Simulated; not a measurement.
Ellingham lines: oxide stability, oxygen pressures, gas ratios and reactions at interfaces: one step, computed by a small program. Command: `OMP_NUM_THREADS=1 python calculate.py 3030335 3030336 out.jsonl elling walk`. One thread of a shared host (Intel(R) Xeon(R) Processor @ 2.30GHz), about 0.01 s of CPU time with the checks.

dG = dH - T dS with constant dH and dS, pure solids at unit activity unless said otherwise, pressures in bar. The gas reaction is 2 H2 + O2 -> 2 H2O. Melting, changes of phase, lower oxides and carbides, which would bend or add lines, are left out.

Question. Free energies and dissociation pressures. dG = dH - T dS; metal and oxide coexist at log10 p(O2) = dG/(R T ln 10).

Inputs (values chosen for the exercise, modelled on CoO (oxide 1) and SiO2 (oxide 2)):
```
quantity        value       unit
dH of oxide 1  -469.7  kJ/mol O2
dS of oxide 1    -142  J/(mol K)
dH of oxide 2  -905.4  kJ/mol O2
dS of oxide 2    -176  J/(mol K)
temperature T     850          K
```

Reactions per mole of O2: 2 Co + O2 -> oxide 1; Si + O2 -> oxide 2.

Constants: R = 8.314462618 J/(mol K).

Give: dG of oxide 1; dG of oxide 2; log10 p(O2) of oxide 1; log10 p(O2) of oxide 2.

Answer.

dG of oxide 1 = -349 kJ/mol O2

dG of oxide 2 = -755.8 kJ/mol O2

log10 p(O2) of oxide 1 = -21.45

log10 p(O2) of oxide 2 = -46.44

Oxide 2 lies lower, so its metal takes oxygen from the other oxide.
